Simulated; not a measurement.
Inside a calculation. Model: electron mobility of a polar semiconductor by Rode's iterative solution of the Boltzmann equation. Computed by a small Python program that keeps every step. Command: `OMP_NUM_THREADS=1 python calculate.py 3007274 3007275 out.jsonl rode walk`. One thread of a shared host (Intel(R) Xeon(R) Processor @ 2.30GHz), about 0.01 s of CPU time with the checks. Intermediate numbers are printed to about 7 digits and carried at full precision; extremes and crossings named in words are read from the listed rows.

The distribution is f(E) + e F l(E) (-df/dE) cos(theta) for a weak field F, theta counted from the force; l(E) is a mean free path. Elastic processes enter by their momentum rate, polar optical phonons by out- and in-scattering terms. One valley only: where upper valleys lie close, measured mobilities are lower. The density n is prescribed, even where a narrow-gap material would have more intrinsic carriers.

Inputs (values chosen for the exercise, modelled on GaN): effective mass m = 0.195 m_0; static permittivity eps_s = 9.7; high-frequency permittivity eps_inf = 5.3; density rho = 6150 kg/m^3; sound velocity v_l = 7890 m/s; acoustic deformation potential D_A = 9 eV; optical phonon energy hbar w = 93.2 meV; electron density n = 2.5e+16 1/cm^3; compensation ratio C = 0; temperature T = 300 K; grid points per phonon energy s = 8; iteration cap = 200.

Band: parabolic. Elastic processes: acoustic, impurity.

Constants: k_B = 8.617333262e-05 eV/K; m_0 = 9.1093837015e-31 kg; e = 1.602176634e-19 C; hbar = 1.054571817e-34 J s; eps_0 = 8.8541878128e-12 F/m; k_B = 1.380649e-23 J/K; hbar = 6.582119569e-16 eV s.

## Fermi level and screening

Parabolic band: E = hbar^2 k^2/(2 m), speed v = hbar k/m, states per spin, volume and energy g(E) = m k/(2 pi^2 hbar^2). Masses are multiplied by m_0 and all formulas are in SI units. The reduced Fermi level eta = E_F/(k_B T) solves n = 2 Z int g f dE with f = 1/(1 + exp(x - eta)) (Z = 1 unless valleys are given); screening length L_s = sqrt(eps_s eps_0 k_B T/(e^2 dn/deta)), dn/deta = 2 Z int g f (1 - f) dE. Integrals over x = E/(k_B T) use 160 Gauss-Legendre points in u = sqrt(x) from 0 to sqrt(max(eta, 0) + 32). N_I = n (1 + C)/(1 - C).

reduced Fermi level eta = -4.455290

screening length L_s = 23.59219 nm

ionised impurity density N_I = 2.50e+16 1/cm^3

## Rates on one ladder of the grid

Phonon occupation N_q = 1/(exp(hbar w/(k_B T)) - 1). Acoustic deformation potential (elastic, equipartition, absorption and emission together): 1/tau = 2 pi k_B T D_A^2 g(E)/(hbar rho v_l^2). Singly charged impurities, momentum relaxation: 1/tau = N_I e^4 m (1 + 2 alpha E) Phi/(8 pi (eps_s eps_0)^2 hbar^3 k^3), with alpha = 0 for a parabolic band. Brooks-Herring: Phi = ln(1 + b) - b/(1 + b), b = 4 k^2 L_s^2. Polar optical, unscreened: W = e^2 w (1/eps_inf - 1/eps_s) m (1 + 2 alpha E') ln|(k + k')/(k - k')| / (4 pi eps_0 hbar^2 k), times N_q for absorption (E' = E + hbar w) and N_q + 1 for emission (E' = E - hbar w > 0), with alpha = 0 for a parabolic band; mean cosine of the angle <cos> = (k^2 + k'^2)/(2 k k') - 1/ln|(k + k')/(k - k')|. Energy grid E_j = (j + 1/2) hbar w/s, j = 0, 1, ..., up to (max(eta, 0) + 18) k_B T, so that E_j +/- hbar w are grid points; l = 0 beyond the grid; integrals are sums times the spacing. With f' = f(E'): out-scattering S_o = sum over absorption and emission of W (1 - f')/(1 - f); nu = sum of elastic rates; the in-scattering weights are c+ = W_abs <cos> (1 - f')/(1 - f) for E' = E + hbar w and c- likewise for emission.

Points j = s/2, s/2 + s, ... (the first seven rungs, or as many as the grid holds), rates in 1e12/s:
```
E (meV)   v (m/s)        nu       S_o        c+        c-
52.425   307523.0  1.084258   3.34459  1.377923   0.00000
145.625  512538.3  1.070451  76.63129  1.676182  30.32329
238.825  656369.3  1.267820  89.80991  1.730019  48.14544
332.025  773915.9  1.457713  90.65797  1.728426  53.97537
425.225  875825.9  1.631276  89.17998  1.709051  56.18466
```

Points one phonon energy apart are coupled only to each other, so the grid falls into s independent ladders.

## The first two iterations on one ladder of the grid

Iteration: l_new(E) = [v(E) + c+ l(E + hbar w) + c- l(E - hbar w)]/(nu + S_o), from l = 0.

l after iteration 1 (nm): [69.43638, 6.59623, 7.20669, 8.40157, 9.64446]

l after iteration 2 (all rungs but the last shown) (nm): [71.48863, 33.84940, 10.85317, 12.80531]

In-scattering lengthens l on the lowest rung by 3.0 % and on the second by 413.2 % in this step.

## The whole iteration

mu = e sum g v l f (1 - f) / (3 k_B T sum g f) over the grid; stop when mu changes by less than 1e-8 of itself.

Course of the iteration:
```
iteration  mu (cm^2/(V s))  relative change
1                 1519.744     1.000000e+00
2                 1615.852     5.947786e-02
3                 1787.698     9.612714e-02
4                 1798.958     6.259035e-03
5                 1822.773     1.306537e-02
6                 1824.274     8.229910e-04
7                 1827.799     1.928377e-03
...                    ...              ...
14                1828.697     4.476514e-07
15                1828.700     1.264418e-06
16                1828.700     7.328325e-08
17                1828.700     2.116195e-07
18                1828.700     1.218303e-08
19                1828.700     3.581192e-08
20                1828.700     2.050549e-09
```

mobility mu = 1828.700 cm^2/(V s)

iterations = 20

Converged in 20 iterations; mu rises at every step, from 1520 to 1829, since each step returns more of the forward-scattered current.

## Approximations against the iterative solution

Self-energy RTA: l = v/(nu + S_o), the first iteration. Momentum RTA: l = v/(nu + S_o - c+ v(E + hbar w)/v - c- v(E - hbar w)/v), listed only where the denominator is positive on the whole grid. The polar-only value solves the same system with nu = 0; the elastic value takes l = v/nu.

Mobilities:
```
method                              mu (cm^2/(V s))  deviation (%)
iterative solution                         1828.700         0.0000
self-energy RTA                            1519.744       -16.8948
momentum RTA                               3016.190        64.9363
polar phonons alone, exact                 2681.019        46.6079
elastic processes alone                    7344.792       301.6400
Matthiessen's rule on the last two         1964.083         7.4032
```

self-energy RTA mobility = 1519.744 cm^2/(V s)

polar-phonon mobility = 2681.019 cm^2/(V s)

elastic mobility = 7344.792 cm^2/(V s)

error of the self-energy RTA = -16.89483 %

The self-energy RTA is 16.9 % low: it counts every polar event as a full loss of current. Here hbar w/k_B T = 3.61. Matthiessen's rule is 7.4 % high. The momentum RTA deviates by +64.9 %.

Checks made by the program: iterated mobility against a direct solution of the banded linear system (relative difference 8e-09).
